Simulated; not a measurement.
From one set of inputs to another, one input at a time: transient enhanced diffusion after implantation: plus-n interstitials, dissolving clusters and loss to the surface. Computed by a small Python program. Command: `OMP_NUM_THREADS=1 python calculate.py 3000367 3000368 out.jsonl ted ladder`. One thread of a shared host (Intel(R) Xeon(R) Processor @ 2.30GHz), about 0.01 s of CPU time with the checks.

The implant leaves n Q interstitials in clusters at depth R_p. While clusters last they hold the free interstitials at a supersaturation S = C_I/C_I*; interstitials drain to the surface, and the part f_I of the dopant diffusion that uses interstitials speeds up in proportion to S.

The inputs printed are set A. Set A is modelled on boron in silicon; the values taken over come from a set modelled on phosphorus in silicon. Inputs not listed in the table keep their values of set A, so the rows need not describe a real material.

Inputs (values chosen for the exercise, modelled on boron in silicon):
```
quantity,value,unit
dopant prefactor D0,1.1,cm^2/s
dopant activation energy E,3.5,eV
interstitial share f_I of the diffusion,1,-
prefactor of D_I C_I*,1.6e+26,1/(cm s)
activation energy of D_I C_I*,4.92,eV
prefactor S0 of the supersaturation,4e-05,-
energy E_S of the supersaturation,1.6,eV
implant dose Q,1.3e+13,1/cm^2
interstitials kept per ion n,1.2,-
depth of the damage R_p,95,nm
surface recombination length L_s,1.4,nm
starting width of the dopant profile sigma_0,4.5,nm
anneal (peak) temperature T,950,C
hold time t,210,s
```

Anneal: isothermal.

Constants: k_B = 8.617333262e-05 eV/K.

Method:
- D* = D0 exp(-E/(k_B T)); D_I C_I* = P0 exp(-E_I/(k_B T)); S = 1 + S0 exp(E_S/(k_B T)); flux to the surface J = D_I C_I* (S - 1)/(R_p + L_s); D/D* = f_I S + (1 - f_I)/S, taking vacancies as depleted to 1/S. 1 nm = 1e-7 cm.
- Temperatures in kelvin are T(C) + 273.15.
- The clusters last tau = n Q/J. If they dissolve fully at this T, the extra budget is (D/D* - 1) D* tau.
- Isothermal: T is constant for the time t. Integrate dN/dt = -J while N > 0 from N = n Q, and d(Dt)/dt = D* (D/D*) while N > 0, D* afterwards; sigma^2 = sigma_0^2 + 2 (Dt).

Each row keeps all changes above it:
```
input moved,from,to,budget (Dt) with the transient (cm^2),duration tau (s),enhancement D/D*
set A,-,-,1.609e-12,1.123e+00,158
starting width of the dopant profile sigma_0 (nm),4.5,9.8,1.609e-12,1.123e+00,158
prefactor of D_I C_I* (1/(cm s)),1.6e+26,1.3e+26,1.779e-12,1.383e+00,158
dopant prefactor D0 (cm^2/s) and dopant activation energy E (eV),"1.1, 3.5","5.57, 3.69",1.485e-12,1.383e+00,158
surface recombination length L_s (nm),1.4,1.3,1.484e-12,1.381e+00,158
depth of the damage R_p (nm),95,12,8.352e-13,1.907e-01,158
prefactor S0 of the supersaturation and energy E_S of the supersaturation (eV),"4e-05, 1.6","5.1e-05, 1.47",8.352e-13,5.136e-01,59
anneal (peak) temperature T (C),950,700,1.900e-13,2.304e+03,2092
```

Which inputs carry the difference?

Budget (Dt) with the transient goes from 1.61e-12 to 1.90e-13, a factor 0.118 in all. The largest single move comes from anneal (peak) temperature T (a factor 0.228). Duration tau goes from 1.12 to 2300, a factor 2050 in all. The largest single move comes from anneal (peak) temperature T (a factor 4490), and depth of the damage R_p works against it (a factor 0.138). Enhancement D/D* goes from 158 to 2090, a factor 13.3 in all. The largest single move comes from anneal (peak) temperature T (a factor 35.4), and prefactor S0 of the supersaturation with energy E_S of the supersaturation works against it (a factor 0.375). The single moves hold for this order of the switches; the total does not depend on the order.

Caution (all rows): a constant S is a simplification: real clusters ripen, so S falls during the anneal; extrinsic diffusion, dopant clustering and the effect of the surface on the dopant profile are ignored.

Extremes, crossings and ranges named in words are read from the listed rows.
